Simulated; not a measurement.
Dopants and charged point defects at anneal temperature: Fermi-level effect, clustering and pairing. Inputs raised by 2 %, one at a time. Computed by a small Python program. Command: `OMP_NUM_THREADS=1 python calculate.py 3011020 3011021 out.jsonl pairing sens`. One thread of a shared host (Intel(R) Xeon(R) Processor @ 2.30GHz), about 0.01 s of CPU time with the checks.

Boltzmann statistics and full ionisation of active dopants. Energies are counted from the valence band; the defect (a vacancy or self-interstitial) has five charge states, with all degeneracy factors one.

Inputs (values chosen for the exercise, with bands modelled on InP): gap at 0 K E_g0 = 1.42 eV; Varshni alpha = 0.00037 eV/K; Varshni beta = 165 K; electron mass m_e = 0.0785 m_0; valleys M_c = 1; hole mass m_h = 0.62 m_0; anneal temperature T = 1010 K; total dopant density N = 3.6e+20 cm^-3; formation enthalpy of the neutral defect H_f = 3.16 eV; formation entropy S_f = 6.1 k_B; site density N_s = 4.5e+22 cm^-3; intrinsic dopant diffusivity D_i = 6.2e-17 cm^2/s; anneal time t = 4000 s; pair binding energy E_b = 0.74 eV; pair configurations Z = 1; storage temperature T_2 = 330 K; impurity diffusion prefactor D_0 = 0.00026 cm^2/s; impurity migration energy E_m = 0.9 eV; dielectric constant eps = 12.2; active dopant density in the stored part N_2 = 1.4e+14 cm^-3.

Dopant: donor. Second part: pairing with a mobile impurity.

defect levels as fractions of E_g(T): (2+/+), (+/0), (0/-), (-/2-): [0.14, 0.12, 0.4, 0.86]

Constants: m_0 = 9.1093837015e-31 kg; k_B = 1.380649e-23 J/K; h = 6.62607015e-34 J s; k_B = 8.617333262e-05 eV/K; e^2/(4 pi eps_0) = 14.39964548 eV angstrom.

Method:
- E_g = E_g0 - alpha T^2/(T + beta).
- N_c = 2 M_c (2 pi m_e k_B T/h^2)^(3/2) and N_v = 2 (2 pi m_h k_B T/h^2)^(3/2), masses in units of m_0.
- n_i = sqrt(N_c N_v) exp(-E_g/2 k_B T); E_i = E_g/2 + (k_B T/2) ln(N_v/N_c).
- No clustering: A = N.
- n = A/2 + sqrt(A^2/4 + n_i^2) for an active density A.
- chi = n/n_i (for acceptors n_i/p); E_F = E_i + k_B T ln chi; field enhancement h = 1 + A/sqrt(A^2 + 4 n_i^2).
- C_0 = N_s exp(S_f/k_B) exp(-H_f/k_B T). Ratios to the neutral state at E_F = E_i: r_+ = exp((E(+/0) - E_i)/k_B T), r_2+ = r_+ exp((E(2+/+) - E_i)/k_B T), r_- = exp((E_i - E(0/-))/k_B T), r_2- = r_- exp((E_i - E(-/2-))/k_B T); at other E_F state q scales as chi^(-q). The enhancement is sum r_q chi^(-q)/sum r_q. The charge on the defects is left out of neutrality.
- If every charge state of the defect carries the dopant equally well, D = D_i x enhancement x h x (active share A/N, a rough stand-in that overstates the dA/dN which immobile clusters call for), D_i being an input held fixed when T or H_f is moved; diffusion length 2 sqrt(D t).
- An oppositely charged mobile impurity (density M) pairs with the dopant: pairs/free = Z (N_2/N_s) exp(E_b/k_B T_2) for M << N_2; capture radius R = e^2/(4 pi eps eps_0 k_B T_2); D_m = D_0 exp(-E_m/k_B T_2); association rate 4 pi R D_m N_2; dissociation rate = association rate/(pairs/free); tau = 1/(sum of both).
- Trapping slows long-range motion to D_m/(1 + pairs/free).

Runs:
```
input moved                                              from         to  active density A (cm^-3)  enhancement over intrinsic  diffusion length (nm)  paired share
base run                                                    -          -                  3.60e+20                  6.8925e+06                  36979       0.99840
pair binding energy E_b (eV)                             0.74     0.7548                  3.60e+20                  6.8925e+06                  36979       0.99905
formation enthalpy of the neutral defect H_f (eV)        3.16     3.2232                  3.60e+20                  6.8925e+06                  36979       0.99840
gap at 0 K E_g0 (eV)                                     1.42     1.4484                  3.60e+20                  8.5503e+06                  41187       0.99840
intrinsic dopant diffusivity D_i (cm^2/s)             6.2e-17  6.324e-17                  3.60e+20                  6.8925e+06                  37347       0.99840
anneal time t (s)                                        4000       4080                  3.60e+20                  6.8925e+06                  37347       0.99840
active dopant density in the stored part N_2 (cm^-3)  1.4e+14  1.428e+14                  3.60e+20                  6.8925e+06                  36979       0.99843
impurity migration energy E_m (eV)                        0.9      0.918                  3.60e+20                  6.8925e+06                  36979       0.99840
```

Exponents ln(y'/y) / ln(x'/x):
```
input                                         active density A  enhancement over intrinsic  diffusion length  paired share
pair binding energy E_b                                      0                       0.000             0.000         0.033
formation enthalpy of the neutral defect H_f                 0                       0.000             0.000         0.000
gap at 0 K E_g0                                              0                      10.884             5.442         0.000
intrinsic dopant diffusivity D_i                             0                       0.000             0.500         0.000
anneal time t                                                0                       0.000             0.500         0.000
active dopant density in the stored part N_2                 0                       0.000             0.000         0.002
impurity migration energy E_m                                0                       0.000             0.000         0.000
```

Among the inputs moved here: active density A hardly depends on these (all exponents below 0.005). Enhancement over intrinsic answers most in size to gap at 0 K E_g0 (exponent +10.884); its exponent is below 0.0005 for pair binding energy E_b, formation enthalpy of the neutral defect H_f, intrinsic dopant diffusivity D_i, anneal time t, active dopant density in the stored part N_2, impurity migration energy E_m. Diffusion length answers most in size to gap at 0 K E_g0 (exponent +5.442), next to intrinsic dopant diffusivity D_i (+0.500); its exponent is below 0.0005 for pair binding energy E_b, formation enthalpy of the neutral defect H_f, active dopant density in the stored part N_2, impurity migration energy E_m. Its exponent +0.500 in intrinsic dopant diffusivity D_i: diffusion, sqrt(D t). Its exponent +0.500 in anneal time t: diffusion, sqrt(D t). Paired share answers most in size to pair binding energy E_b (exponent +0.033); its exponent is below 0.0005 for formation enthalpy of the neutral defect H_f, gap at 0 K E_g0, intrinsic dopant diffusivity D_i, anneal time t, impurity migration energy E_m.

Caution (all rows): the carrier density exceeds the effective density of states, where Boltzmann statistics understate the shift of E_F and so the density of charged defects (gap narrowing, also left out, works the other way). Caution (all rows): so large an enhancement assumes that highly charged defects carry the dopant as well as neutral ones; measured enhancements are far smaller.
